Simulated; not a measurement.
Photoconductance decay in a wafer: bulk and surface recombination modes, and iron detection by pair splitting. Which input was changed? Computed by a small Python program. Command: `OMP_NUM_THREADS=1 python calculate.py 3110538 3110539 out.jsonl pcd which`. One thread of a shared host (Intel(R) Xeon(R) Processor @ 2.30GHz), about 0.1 s of CPU time with the checks.

Both faces of the wafer have the same S; injection is low and all coefficients are constant. x runs from -W/2 to W/2.

Inputs (values chosen for the exercise, modelled on p-type silicon):
```
quantity                                   value         unit
thickness W                                  775   micrometre
diffusivity D                               22.6       cm^2/s
bulk lifetime tau_b without iron              20  microsecond
surface recombination velocity S              69         cm/s
iron density [Fe]                        8.9e+10       1/cm^3
electron cross section of Fe_i           9.9e-15         cm^2
effective electron cross section of FeB  8.8e-16         cm^2
thermal velocity v_th                    1.1e+07         cm/s
```

Method:
- Even modes cos(a x) obey b tan b = S W/(2 D) with b = a W/2, odd modes sin(a x) obey -b cot b = S W/(2 D); each decays at the rate 1/tau_b + D a^2.
- tau_eff is the decay time of the first mode. The surface time is 1/(D a^2) of that mode; shortcuts for it are W/(2 S), W^2/(pi^2 D) and their sum, whose error is sum/surface time - 1.
- Low-injection rates add: 1/tau = 1/tau_eff + v_th sigma [Fe], with sigma of FeB before and of Fe_i after the pairs are split; [Fe] = C (1/tau_after - 1/tau_before), C = 1/(v_th (sigma_i - sigma_FeB)); a 1 % change needs about [Fe] = 0.01 C/tau_eff. The value for FeB is an effective one that includes re-emission from its level.

Task: One of these inputs alone was changed, within the range given: diffusivity D (11.3 to 45.2); bulk lifetime tau_b without iron (10 to 40); iron density [Fe] (4.45e+10 to 1.78e+11); effective electron cross section of FeB (4.4e-16 to 1.76e-15). Which one, and to what value?

Results:
```
run     drop of the lifetime (%)  lifetime after splitting (microsecond)  surface time (microsecond)
before                  14.38095                                16.28540                    583.9110
after                   15.64326                                17.71488                    583.9110
```

Result:

Each candidate set to reproduce drop of the lifetime, and what it then gives:
```
candidate                                             range searched  value needed  lifetime after splitting (microsecond)  surface time (microsecond)
diffusivity D (cm^2/s)                                  11.3 to 45.2  out of reach                                       -                           -
bulk lifetime tau_b without iron (microsecond)              10 to 40         22.20                                  17.715                      583.91
iron density [Fe] (1/cm^3)                      4.45e+10 to 1.78e+11      9.843e10                                  16.017                      583.91
effective electron cross section of FeB (cm^2)   4.4e-16 to 1.76e-15  out of reach                                       -                           -
```

Only bulk lifetime tau_b without iron fits every result: it went from 20 to 22.2 microsecond. The next best candidate, iron density [Fe], misses one result by 9.6 %.
